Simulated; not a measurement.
# Inputs raised by 2 %, one at a time

Model: liquidus of a compound AB in a simple-solution melt, liquid-phase epitaxy and vapour pressures. Computed by a small Python program. Command: `OMP_NUM_THREADS=1 python calculate.py 3029381 3029382 out.jsonl liq35 sens`. One thread of a shared host (Intel(R) Xeon(R) Processor @ 2.30GHz), about 0.02 s of CPU time with the checks.

x is the atom fraction of B in the melt. The melt is a simple solution: R T ln gamma_B = W (1 - x)^2, R T ln gamma_A = W x^2, W = a + b T. The solid AB is stoichiometric.

Inputs (values chosen for the exercise, modelled on GaP for the melt): melting point T_F = 1740 K; entropy of fusion S_F = 69.4 J/(mol K); interaction a = 12.2 kJ/mol; interaction slope b = -19.1 J/(mol K); saturation temperature T = 1325 K; step dT = 2.4 K; cooling rate c = 0.19 K/min; growth time t = 0.38 min; diffusivity in the melt D = 7.5e-05 cm^2/s; molar volume of the melt V_L = 12.1 cm^3/mol; lattice constant a0 = 5.451 angstrom; melt depth w = 8.3 mm.

Growth programme: supercooling (step, then ramp).

Constants: R = 8.314462618 J/(mol K); N_A = 6.02214076e+23 1/mol; k_B = 8.617333262e-05 eV/K.

Method:
- Liquidus (Vieland): f(x) = R T ln[4 x (1 - x)] + 2 W (1/2 - x)^2 + S_F (T_F - T) = 0.
- Newton steps with f' = (1 - 2x)[R T/(x (1 - x)) - 2 W], from the dilute estimate x = (1/4) exp[-(S_F (T_F - T) + W/2)/(R T)]; stop below 1e-13; f under 1e-6 shown as 0.
- dx/dT = -(df/dT)/f', df/dT = R ln[4 x (1 - x)] + 2 b (1/2 - x)^2 - S_F, f' = (1 - 2x)[R T/(x (1 - x)) - 2 W]. Concentrations: C_L = x N_A/V_L in the melt, C_S = 4/a0^3 in the solid; m = dT/dC_L.
- Semi-infinite melt (Hsieh): step d = 2 dT sqrt(D t/pi)/(C_S m); ramp d = (4/3) c sqrt(D/pi) t^(3/2)/(C_S m); supercooling is their sum. A melt of depth w can give at most w (undercooling)/(C_S m).

Runs; columns: (1) input moved; (2) from; (3) to; (4) solubility x; (5) dx/dT (1/K); (6) thickness d (micrometre); (7) apparent heat of solution k_B T^2 d ln x/dT (eV):
```
(1)                                          (2)       (3)       (4)         (5)      (6)     (7)
base run                                       -         -  0.031850  2.6506e-04  0.61019  1.2590
melting point T_F (K)                       1740    1774.8  0.025769  2.2015e-04  0.50681  1.2925
interaction a (kJ/mol)                      12.2    12.444  0.031553  2.6324e-04  0.60599  1.2621
interaction slope b (J/(mol K))            -19.1   -19.482  0.032472  2.6932e-04  0.62000  1.2548
saturation temperature T (K)                1325    1351.5  0.039496  3.1280e-04  0.72009  1.2466
cooling rate c (K/min)                      0.19    0.1938  0.031850  2.6506e-04  0.61043  1.2590
diffusivity in the melt D (cm^2/s)       7.5e-05  7.65e-05  0.031850  2.6506e-04  0.61627  1.2590
molar volume of the melt V_L (cm^3/mol)     12.1    12.342  0.031850  2.6506e-04  0.59823  1.2590
```

Exponents ln(y'/y) / ln(x'/x):
```
input                         solubility x   dx/dT  thickness d  apparent heat of solution k_B T^2 d ln x/dT
melting point T_F                  -10.698  -9.375       -9.375                                        1.323
interaction a                       -0.473  -0.349       -0.349                                        0.124
interaction slope b                  0.977   0.805        0.805                                       -0.172
saturation temperature T            10.866   8.362        8.362                                       -0.503
cooling rate c                       0.000   0.000        0.020                                        0.000
diffusivity in the melt D            0.000   0.000        0.500                                        0.000
molar volume of the melt V_L         0.000   0.000       -1.000                                        0.000
```

Among the inputs moved here: solubility x answers most in size to saturation temperature T (exponent +10.866), and about equally to melting point T_F (-10.698); its exponent is below 0.0005 for cooling rate c, diffusivity in the melt D, molar volume of the melt V_L. dx/dT answers most in size to melting point T_F (exponent -9.375), next to saturation temperature T (+8.362); its exponent is below 0.0005 for cooling rate c, diffusivity in the melt D, molar volume of the melt V_L. thickness d answers most in size to melting point T_F (exponent -9.375), next to saturation temperature T (+8.362). Its exponent +0.500 in diffusivity in the melt D: diffusion-limited supply. Apparent heat of solution k_B T^2 d ln x/dT answers most in size to melting point T_F (exponent +1.323), next to saturation temperature T (-0.503); its exponent is below 0.0005 for cooling rate c, diffusivity in the melt D, molar volume of the melt V_L.
